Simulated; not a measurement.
Inside a calculation. Model: photoconductance decay in a wafer: bulk and surface recombination modes, and iron detection by pair splitting. Computed by a small Python program that keeps every step. Command: `OMP_NUM_THREADS=1 python calculate.py 3111324 3111325 out.jsonl pcd walk`. One thread of a shared host (Intel(R) Xeon(R) Processor @ 2.30GHz), about 0.01 s of CPU time with the checks. Intermediate numbers are printed to about 5 digits and carried at full precision; extremes and crossings named in words are read from the listed rows.

Both faces of the wafer have the same S; injection is low and all coefficients are constant. x runs from -W/2 to W/2.

Inputs (values chosen for the exercise, modelled on p-type silicon):
```
quantity                                   value         unit
thickness W                                  775   micrometre
diffusivity D                               22.2       cm^2/s
bulk lifetime tau_b without iron              19  microsecond
surface recombination velocity S             2.5         cm/s
absorption coefficient alpha                 690         1/cm
iron density [Fe]                          1e+11       1/cm^3
electron cross section of Fe_i           1.2e-14         cm^2
effective electron cross section of FeB  2.6e-16         cm^2
thermal velocity v_th                    1.1e+07         cm/s
boron density N_A                        4.8e+16       1/cm^3
storage temperature T                        298            K
```

Constants: k_B = 8.617333262e-05 eV/K.

## Newton steps for the first mode

h = S W/(2 D). Solve f(b) = b sin b - h cos b = 0 from b = (pi/2) sqrt(h/(h + pi^2/4)), with f'(b) = (1 + h) sin b + b cos b; four steps.

h = 0.0043637

Steps:
```
step         b  residual f(b)
0     0.066000    -1.3649e-06
1     0.066011     1.0652e-10
2     0.066011              0
3     0.066011              0
4     0.066011              0
```

## Decay rates of the even modes

Even modes cos(a x) obey b tan b = S W/(2 D) with b = a W/2, odd modes sin(a x) obey -b cot b = S W/(2 D); each decays at the rate 1/tau_b + D a^2.

The first four even modes: b, surface rate and decay time:
```
n     b_n  surface rate D a^2 (1/s)  decay time (microsecond)
0  0.0660                6.4422e+01                    18.977
1  3.1430                1.4605e+05                     5.033
2  6.2839                5.8380e+05                     1.571
3  9.4252                1.3134e+06                     0.732
```

## Effective lifetime

tau_eff is the decay time of the first mode. The surface time is 1/(D a^2) of that mode; shortcuts for it are W/(2 S), W^2/(pi^2 D) and their sum, whose error is sum/surface time - 1.

tau_eff = 18.977 microsecond

surface time = 15523 microsecond

W/(2 S) = 15500 microsecond

W^2/(pi^2 D) = 27.413 microsecond

error of the sum = 0.031310 %

tau_eff/tau_b = 0.99878

The surfaces are slow against diffusion, so W/(2 S) is the larger part. tau_eff is within 0.12 % of tau_b.

## Weights of the modes

Light from one face makes n(x, 0) proportional to exp(-alpha (x + W/2)). Only even modes carry the thickness average: weight c_n = [sin b/b] int n cos(a x) dx / (int cos^2(a x) dx x mean n), with int exp(-alpha (x + W/2)) cos(a x) dx = [alpha cos b (1 - E) + a sin b (1 + E)]/(alpha^2 + a^2), E = exp(-alpha W), and int cos^2 = W/2 + sin(2 b)/(2 a).

weights c_0 to c_5: 0.99870  0.00087  0.00021  0.00009  0.00005  0.00003

## The decay curve

Mean density = sum_n c_n exp(-t/tau_n) over 60 modes; the local decay time is -1/(d ln n/dt).

Decay:
```
t / (W^2/(pi^2 D))  t (microsecond)  mean density/start  local decay time (microsecond)
0.02                          0.548             0.97125                          18.865
0.05                          1.371             0.92988                          18.911
0.10                          2.741             0.86492                          18.936
0.20                          5.483             0.74841                          18.954
0.50                         13.706             0.48508                          18.971
1.00                         27.413             0.23555                          18.976
2.00                         54.825             0.05556                          18.977
```

The local decay time goes from 18.9 to 19.0 microsecond against tau_eff = 19.0. Higher modes matter little here.

## Iron from pair splitting

Low-injection rates add: 1/tau = 1/tau_eff + v_th sigma [Fe], with sigma of FeB before and of Fe_i after the pairs are split; [Fe] = C (1/tau_after - 1/tau_before), C = 1/(v_th (sigma_i - sigma_FeB)); a 1 % change needs about [Fe] = 0.01 C/tau_eff. The value for FeB is an effective one that includes re-emission from its level.

lifetime with pairs = 18.874 microsecond

lifetime after splitting = 15.175 microsecond

factor C = 7.7435e+12 microsecond/cm^3

drop of the lifetime = 19.598 %

[Fe] for a 1 % change at this tau_eff = 4.0805e+09 1/cm^3

The other recombination paths cancel in the difference of rates, but they set how large the change is: 20 % is easy to see.

## Pairs form again

Association time tau_a = 5.7e5 (T/N_A) exp(0.66 eV/(k_B T)) s with T in K and N_A in 1/cm^3 (an empirical form); the unpaired share is exp(-t/tau_a).

tau_a = 8.5630 min

time until 5 % have paired = 26.353 s

time until 99 % have paired = 0.65723 h

Checks made by the program: Newton steps against bracketing (relative difference below 1e-10); sum of 400 weights (relative difference 3e-10).
